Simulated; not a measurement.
From one set of inputs to another, one input at a time: charge neutrality of a doped semiconductor with incomplete ionisation. Computed by a small Python program. Command: `OMP_NUM_THREADS=1 python calculate.py 3022114 3022115 out.jsonl dopant ladder`. One thread of a shared host (Intel(R) Xeon(R) Processor @ 2.30GHz), about 0.1 s of CPU time with the checks.

Energies are counted from the top of the valence band; E_D is measured down from the conduction band and E_A up from the valence band.

The inputs printed are set A. Set A is modelled on beta-Ga2O3; the values taken over come from a set modelled on GaN. Inputs not listed in the table keep their values of set A, so the rows need not describe a real material.

Inputs (values chosen for the exercise, modelled on beta-Ga2O3): gap at 0 K E_g0 = 4.98 eV; Varshni alpha = 0.000917 eV/K; Varshni beta = 722 K; electron mass m_e = 0.277 m_0; valleys M_c = 1; hole mass m_h = 3.12 m_0; donor density N_D = 1.7e+18 cm^-3; donor depth E_D = 0.0294 eV; donor degeneracy g_D = 2; static dielectric constant eps_s = 9.92; temperature T = 200 K; iteration cap = 60.

Doping: n-type. Statistics of the bands: Fermi-Dirac. Solver: bisection. Start of Newton steps: intrinsic level E_i.

Constants: m_0 = 9.1093837015e-31 kg; k_B = 1.380649e-23 J/K; h = 6.62607015e-34 J s; k_B = 8.617333262e-05 eV/K.

Method:
- E_g = E_g0 - alpha T^2/(T + beta).
- N_c = 2 M_c (2 pi m_e k_B T/h^2)^(3/2) and N_v = 2 (2 pi m_h k_B T/h^2)^(3/2), masses in units of m_0.
- n_i = sqrt(N_c N_v) exp(-E_g/(2 k_B T)); E_i = E_g/2 + (k_B T/2) ln(N_v/N_c).
- n = N_c F_1/2((E_F - E_g)/k_B T), p = N_v F_1/2(-E_F/k_B T).
- F_1/2(eta) = (2/sqrt(pi)) int_0^infinity sqrt(x)/(1 + exp(x - eta)) dx, by the trapezoid rule in t = sqrt(x) with step 0.02 up to t = 12 (for eta < -12 by exp(eta) - exp(2 eta)/2^(3/2)).
- N_D+ = N_D/(1 + g_D exp((E_F - E_g + E_D)/k_B T)).
- Neutrality: p + N_D+ = n + N_A-; the log ratio is ln[(p + N_D+)/(n + N_A-)].
- Bisection of the log ratio between E = -0.3 and E_g + 0.3 eV; stop when |log ratio| < 1e-9.

Each row keeps all changes above it; columns: (1) input moved; (2) from; (3) to; (4) distance of E_F from the majority band edge (eV); (5) ionised share of the donors; (6) intrinsic density n_i (cm^-3):
```
(1)                            (2)      (3)       (4)      (5)         (6)
set A                            -        -  0.024030  0.26801  6.9810e-44
donor depth E_D (eV)        0.0294   0.0243  0.021801  0.30193  6.9810e-44
donor density N_D (cm^-3)  1.7e+18  1.9e+16  0.081339  0.93191  6.9810e-44
electron mass m_e (m_0)      0.277    0.199  0.073429  0.89636  5.4475e-44
gap at 0 K E_g0 (eV)          4.98     3.49  0.073429  0.89636  3.2313e-25
hole mass m_h (m_0)           3.12     1.44  0.073429  0.89636  1.8094e-25
temperature T (K)              200      150  0.050980  0.79753  2.0371e-40
```

Where does the difference come from?

Distance of E_F from the majority band edge goes from 0.0240 to 0.0510, a factor 2.12 in all. The largest single move comes from donor density N_D (a factor 3.73), and temperature T works against it (a factor 0.694). Ionised share of the donors goes from 0.268 to 0.798, a factor 2.98 in all. The largest single move comes from donor density N_D (a factor 3.09), and temperature T works against it (a factor 0.890). Intrinsic density n_i goes from 6.98e-44 to 2.04e-40, a factor 2920 in all. The largest single move comes from gap at 0 K E_g0 (a factor 5.93e18), and temperature T works against it (a factor 1.13e-15). The single moves hold for this order of the switches; the total does not depend on the order.

Caution (rows set A, donor depth E_D): N^(1/3) a is above 0.2 for the radius a = e^2/(8 pi eps_0 eps_s E) of the dopant: near the Mott value, 0.26, the level broadens, and above it the level has merged with the band and all dopants are ionised, so such results of a fixed depth are only formal.

Extremes, crossings and ranges named in words are read from the listed rows.
